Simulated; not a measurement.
Surface segregation during layer-by-layer epitaxy: two-layer exchange kinetics and the shape of quantum wells and delta layers. Changing the growth rate G. Computed by a small Python program. Command: `OMP_NUM_THREADS=1 python calculate.py 3010547 3010548 out.jsonl mbeseg sweep`. One thread of a shared host (Intel(R) Xeon(R) Processor @ 2.30GHz), about 0.03 s of CPU time with the checks.

Atoms A and B exchange only between the growing layer and the one below it. B is supplied for N layers, then pure A follows.

Inputs (values chosen for the exercise, close to those used for indium in GaAs): barrier E1 for B to move up = 1.75 eV; segregation energy E_s = 0.18 eV; attempt frequency nu = 10 THz; share x0 of B in the flux during the well = 0.18; layers in the well N = 2; layer thickness = 2.83 angstrom; temperature T = 450 C.

Constants: k_B = 8.617333262e-05 eV/K.

Method:
- p1 = nu exp(-E1/(k_B T)) (B up, A down), p2 = nu exp(-(E1 + E_s)/(k_B T)) (B down); time per layer tau = 1/G; K = p1/p2.
- Temperatures in kelvin are T(C) + 273.15.
- Dilute equilibrium share passed up per layer R_eq = K/(1 + K).
- Each layer is deposited complete with B share x_dep and then exchanges for the time tau = 1/G with the layer below, whose share is b (total c = s + b fixed): ds/dt = p1 b (1 - s) - p2 s (1 - b), s(0) = x_dep. With the roots s1 < s2 of the right side, (s - s1)/(s - s2) = [(s(0) - s1)/(s(0) - s2)] exp(-(p1 - p2)(s2 - s1) tau). The lower layer is then buried with c - s, and s becomes the b of the next layer.
- In the dilute tail each layer passes up the share R = R_eq (1 - exp(-(p1 + p2) tau)); decay length = -layer thickness/ln R.
- Index 0 is the last layer of pure A below the well. Share of B outside the intended layers 1..N = 1 - (sum over 1..N)/(N x0).

One run for each value:
```
growth rate G (layers/s)  share passed up R  decay length (angstrom)  peak share (largest buried share)      p1 tau
0.003                               0.94727                   52.247                            0.02586  2.1221e+03
0.009                               0.94727                   52.247                            0.02586  7.0738e+02
0.03                                0.94727                   52.247                            0.02586  2.1221e+02
0.09                                0.94727                   52.247                            0.02586  7.0738e+01
0.3                                 0.94727                   52.247                            0.02586  2.1221e+01
0.9                                 0.94673                   51.701                            0.02637  7.0738e+00
3                                   0.84646                   16.977                            0.06036  2.1221e+00
9                                   0.49836                    4.064                            0.13019  7.0738e-01
30                                  0.19012                    1.705                            0.16770  2.1221e-01
```

Describe and explain the trends.

Over the rows, share passed up R falls from 0.947 to 0.190, flat over part of the range; decay length (angstrom) falls from 52.2 to 1.70, flat over part of the range; peak share (largest buried share) rises from 0.0259 to 0.168, flat over part of the range. At the low end the exponent of share passed up R is 0.00, close to 0: equilibrium regime. Faster growth buries B before it can move up.

Caution (all rows): two-layer exchange with complete layers is a simplification that can understate segregation at low temperature; desorption, step-edge exchange and surfactants are left out. Caution (rows 30.0): a decay length below one layer thickness is only formal.

Extremes, crossings and ranges named in words are read from the listed rows.
